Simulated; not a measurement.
Capacitances from the charging energies.

Inverse problem. A double dot with total capacitances C1, C2 and mutual capacitance Cm has EC1 = q^2 C2/(C1 C2 - Cm^2), EC2 = q^2 C1/(C1 C2 - Cm^2), ECm = q^2 Cm/(C1 C2 - Cm^2). Find C1, C2 and Cm.

Constants: q = 1.602176634e-19 C. Results are converted to the units shown.

EC1, EC2 and ECm (meV): 1.6998675  1.2059709  0.35963346

Answer. The capacitance matrix is q^2 times the inverse of the energy matrix.

C1 = 101 aF
C2 = 142 aF
Cm = 30.0 aF

Numbers from a small program (`OMP_NUM_THREADS=1 python calculate.py 2470019 2470020 out.jsonl`; about 0.01 s on one thread of a shared Intel Xeon 2.30GHz).
